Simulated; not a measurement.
Crystal pulling from the melt: segregation, interface stability, heat balance and point-defect regime. From one set of inputs to another, one input at a time. Computed by a small Python program. Command: `OMP_NUM_THREADS=1 python calculate.py 3005665 3005666 out.jsonl pull ladder`. One thread of a shared host (Intel(R) Xeon(R) Processor @ 2.30GHz), about 0.02 s of CPU time with the checks.

A dilute solute; steady pulling with a flat interface unless it is found unstable.

The inputs printed are set A. Inputs not listed in the table keep their values of set A, so the rows need not describe a real material.

Inputs (values chosen for the exercise, modelled on aluminium in silicon):

| quantity | value | unit |
|---|---|---|
| equilibrium coefficient k0 | 0.0019 | - |
| initial melt concentration C0 | 2.3e+20 | 1/cm^3 |
| diffusivity in the melt D | 0.00016 | cm^2/s |
| kinematic viscosity nu | 0.0039 | cm^2/s |
| crystal rotation | 12 | rpm |
| pull rate V | 0.94 | mm/min |
| gradient in the melt G_L | 18 | K/cm |
| solid conductivity k_S | 21 | W/(m K) |
| melt conductivity k_L | 60.6 | W/(m K) |
| latent heat per volume L | 4190 | J/cm^3 |
| melting point T_m | 1685 | K |
| interface energy gamma | 0.35 | J/m^2 |
| frozen fraction g | 0.58 | - |
| critical ratio xi_c | 0.13 | mm^2/(min K) |

Loss from the melt surface: none.

Constants: k_B = 1.380649e-23 J/K.

Method:
- delta = 1.61 D^(1/3) nu^(1/6) omega^(-1/2), omega = 2 pi rpm/60; k_eff = k0/[k0 + (1 - k0) exp(-V delta/D)] (Burton, Prim and Slichter); the melt at the interface is enriched by k_eff/k0.
- Axial profile: C_s = k_eff C0 (1 - g)^(k_eff - 1); bulk melt C_L = C_s/k_eff. Usable fraction: the g at which C_s has changed by 30 % from its first value (0.99 at most).
- k_S G_S = k_L G_L + L V; the largest rate for this G_S, with G_L = 0, is k_S G_S/L. Voronkov: the crystal grows vacancy-rich if V/G_S > xi_c and interstitial-rich if below; at fixed G_L the neutral rate solves V = xi_c G_S(V).
- Liquidus slope per concentration (van 't Hoff): |m| = k_B T_m^2 (1 - k0)/L. Solute gradient at the interface: G_C = (V/D) C_s (1 - k0)/k0. Constitutional supercooling sets in when |m| G_C > G_L. Critical C_s from the equality.
- Mullins-Sekerka for a thick solute layer: a ripple of wave number w grows if S(w) = -Gam w^2 - G* + |m| G_C (w* - V/D)/(w* - (1 - k0) V/D) > 0, Gam = gamma T_m/L, G* = (k_S G_S + k_L G_L)/(k_S + k_L), w* = V/(2D) + sqrt((V/(2D))^2 + w^2).
- The critical C_s is that at which the maximum of S over w is zero.

Each row keeps all changes above it:

| input moved | from | to | k_eff | critical C_s, Mullins-Sekerka (1/cm^3) | V/G_S (mm^2/(min K)) |
|---|---|---|---|---|---|
| set A | - | - | 0.002570 | 7.2490e+17 | 0.11298 |
| interface energy gamma (J/m^2) | 0.35 | 0.43 | 0.002570 | 7.2497e+17 | 0.11298 |
| solid conductivity k_S (W/(m K)) | 21 | 21.7 | 0.002570 | 7.1880e+17 | 0.11674 |
| melt conductivity k_L (W/(m K)) | 60.6 | 56.2 | 0.002570 | 7.1702e+17 | 0.12229 |
| equilibrium coefficient k0 | 0.0019 | 0.0091 | 0.012280 | 3.4913e+18 | 0.12229 |
| diffusivity in the melt D (cm^2/s) | 0.00016 | 0.00031 | 0.011037 | 6.7563e+18 | 0.12229 |
| frozen fraction g | 0.58 | 0.12 | 0.011037 | 6.7563e+18 | 0.12229 |
| pull rate V (mm/min) | 0.94 | 1.2 | 0.011641 | 5.6529e+18 | 0.14079 |

Which inputs carry the difference?

k_eff goes from 0.00257 to 0.0116, a factor 4.53 in all. The largest single move comes from equilibrium coefficient k0 (a factor 4.78). Critical C_s, Mullins-Sekerka goes from 7.25e17 to 5.65e18, a factor 7.80 in all. The largest single move comes from equilibrium coefficient k0 (a factor 4.87), and pull rate V works against it (a factor 0.837). V/G_S goes from 0.113 to 0.141, a factor 1.25 in all. The largest single move comes from pull rate V (a factor 1.15). The single moves hold for this order of the switches; the total does not depend on the order.

Caution (all rows): the onset wavelength exceeds the stirred boundary layer, so flow cuts off the solute field assumed in this theory.

Extremes, crossings and ranges named in words are read from the listed rows.
